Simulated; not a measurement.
# Interface traps by the conductance method, a continuum of levels: effects of single changes

MOS capacitor on an n-type substrate; psi is the band bending, negative in depletion; only majority carriers are counted. The traps exchange electrons with the conduction band; their admittance lies in parallel with Cd, and that pair in series with Cox and Rs. w = 2 pi f.

Values chosen for this exercise; band and dielectric values close to those of gallium arsenide:
```
symbol,value,unit,meaning
T,300,K,temperature
eps_r,12.7,,relative permittivity
Nd,4.3e16,cm^-3,donor density
EOT,12,nm,equivalent oxide thickness
ps,-0.209,V,band bending psi
sn,4.4e-17,cm^2,capture cross-section for electrons
vth,4.7e7,cm/s,thermal velocity
Dit,2.1e11,cm^-2 eV^-1,interface trap density
Rs,0.038,ohm cm^2,series resistance times area
```

Constants: q = 1.602176634e-19 C, kB = 1.380649e-23 J/K, Vt = kB T/q, eps0 = 8.8541878128e-14 F/cm where lengths are in cm. Results are converted to the units shown.

Each table varies one quantity; the others keep the values above.

## Admittance against frequency

Cox = 3.9 eps0/EOT, LD = sqrt(eps0 eps_r Vt/(q Nd)), u = psi/Vt, Cd = (eps0 eps_r/(sqrt(2) LD)) |exp(u) - 1|/sqrt(exp(u) - u - 1); ns = Nd exp(u); tau = 1/(sn vth ns), Cit = q Dit (Dit per eV). With x = w tau: Gp/w = Cit ln(1 + x^2)/(2 x), Cp = Cd + Cit arctan(x)/x. Z = Rs + 1/(i w Cox) + 1/(Gp + i w Cp); the bridge reads 1/Z = Gm + i w Cm. Ignoring Rs: Gp/w = w Cox^2 Gm/[Gm^2 + w^2 (Cox - Cm)^2].

Admittance against frequency:

| f (Hz) | x | Gp/w (nF/cm^2) | Cp (nF/cm^2) | Cm (nF/cm^2) | Gm/w (nF/cm^2) | extracted Gp/w (nF/cm^2) |
|---|---|---|---|---|---|---|
| 120 | 0.02750 | 0.4625 | 179.0 | 110.4 | 0.1761 | 0.4634 |
| 270 | 0.06188 | 1.039 | 179.0 | 110.3 | 0.3957 | 1.041 |
| 580 | 0.1329 | 2.217 | 178.8 | 110.3 | 0.8448 | 2.221 |
| 1300 | 0.2980 | 4.802 | 178.1 | 110.0 | 1.836 | 4.812 |
| 2800 | 0.6417 | 9.041 | 175.3 | 109.0 | 3.498 | 9.062 |
| 6000 | 1.375 | 12.99 | 168.4 | 106.4 | 5.180 | 13.03 |
| 13000 | 2.980 | 12.93 | 159.5 | 102.8 | 5.382 | 13.01 |
| 29000 | 6.647 | 9.645 | 152.6 | 99.79 | 4.186 | 9.805 |
| 62000 | 14.21 | 6.290 | 148.9 | 98.17 | 2.873 | 6.617 |
| 1.4e5 | 32.09 | 3.637 | 147.0 | 97.30 | 1.910 | 4.359 |
| 3e5 | 68.76 | 2.070 | 146.1 | 96.91 | 1.583 | 3.599 |

Read the table: what changes, and by how much?

Gp/w goes from 0.463 through a maximum of 13.0 (at f = 6000 Hz among the rows listed) to 2.07 nF/cm^2; the exact peak is 13.5 nF/cm^2 at 8640 Hz. Cp falls from 179 towards Cd = 145 nF/cm^2 as the traps cease to follow. Among the rows the measured Gm/w is largest at 13000 Hz. In the last row the extracted value is 74 % above the true one: the loss in Rs grows with frequency and passes for traps.

## Sensitivity to the trap density

Same model as above.

At the peak frequency, f = 8640.2 Hz.

Results:

| Dit (cm^-2 eV^-1) | Cit/Cox | Gp/w (nF/cm^2) | Cm (nF/cm^2) | Gm/w (nF/cm^2) |
|---|---|---|---|---|
| 7.6e9 | 0.0042315 | 0.48995 | 96.884 | 0.23494 |
| 1.9e10 | 0.010579 | 1.2249 | 97.332 | 0.55595 |
| 5e10 | 0.027839 | 3.2233 | 98.544 | 1.4138 |
| 1.3e11 | 0.072381 | 8.3807 | 101.64 | 3.5286 |
| 3.2e11 | 0.17817 | 20.629 | 108.76 | 8.0219 |
| 8.2e11 | 0.45655 | 52.863 | 125.97 | 16.923 |
| 5.4e12 | 3.0066 | 348.12 | 208.69 | 30.159 |

Estimate the missing row, Dit = 2.1e12 cm^-2 eV^-1.

Computed row:

| Dit (cm^-2 eV^-1) | Cit/Cox | Gp/w (nF/cm^2) | Cm (nF/cm^2) | Gm/w (nF/cm^2) |
|---|---|---|---|---|
| 2.1e12 | 1.1692 | 135.38 | 160.37 | 27.838 |

With this row back in the table: Gp/w is proportional to Dit, while the reading Gm/w rises from 0.235 to 30.2 nF/cm^2, as Dit^(0.94) between the first two rows and Dit^(0.08) between the last two. Once Cit exceeds Cox the oxide limits the signal, and the extraction rests on the small difference Cox - Cm.

Numbers from a small program (`OMP_NUM_THREADS=1 python calculate.py 2030016 2030017 out.jsonl`; about 0.01 s on one thread of a shared Intel Xeon 2.30GHz).
